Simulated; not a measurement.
Diffusion-limited precipitation (Ham) of oxygen in silicon, with curvature and internal gettering: one step, computed by a small program. Command: `OMP_NUM_THREADS=1 python calculate.py 3020865 3020866 out.jsonl oxyprecip walk`. One thread of a shared host (Intel(R) Xeon(R) Processor @ 2.30GHz), about 0.03 s of CPU time with the checks.

N equal spheres grow from a supersaturated solution; each draws the steady flux of an isolated sphere, and the matrix concentration C falls as they grow.

Problem. Solubility, diffusivity and critical radius. C* and D are prefactor x exp(-energy/(k_B T)); S = C0/C*; capillary length l = 2 gamma/(C_p k_B T); critical radius r_c = l/ln S (strain ignored). Temperatures in kelvin are T(C) + 273.15.

Inputs (values chosen for the exercise, modelled on interstitial oxygen and iron in Czochralski silicon): oxygen concentration C0 = 7.8e+17 1/cm^3; solubility prefactor = 1.1e+23 1/cm^3; solubility energy = 1.51 eV; diffusion prefactor = 0.15 cm^2/s; diffusion energy = 2.53 eV; oxygen density in the precipitate C_p = 4.6e+22 1/cm^3; interface energy gamma = 0.41 J/m^2; temperature T = 1100 C.

Constants: k_B = 8.617333262e-05 eV/K; k_B = 1.380649e-23 J/K.

Give: solubility C*; diffusivity D; supersaturation S; capillary length l; critical radius r_c.

Solution.

solubility C* = 3.1575e+17 1/cm^3

diffusivity D = 7.7697e-11 cm^2/s

supersaturation S = 2.4703

capillary length l = 0.94027 nm

critical radius r_c = 1.0397 nm
